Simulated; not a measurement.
# Capacitances from the charging energies

Question. A double dot with total capacitances C1, C2 and mutual capacitance Cm has EC1 = q^2 C2/(C1 C2 - Cm^2), EC2 = q^2 C1/(C1 C2 - Cm^2), ECm = q^2 Cm/(C1 C2 - Cm^2). Find C1, C2 and Cm.

Constants: q = 1.602176634e-19 C. Results are converted to the units shown.

EC1, EC2 and ECm (meV): [4.4912451, 6.2463152, 1.5254497]

Solution. The capacitance matrix is q^2 times the inverse of the energy matrix.

C1 = 38.90 aF
C2 = 27.97 aF
Cm = 9.500 aF

Numbers from a small program (`OMP_NUM_THREADS=1 python calculate.py 2470012 2470013 out.jsonl`; about 0.01 s on one thread of a shared Intel Xeon 2.30GHz).
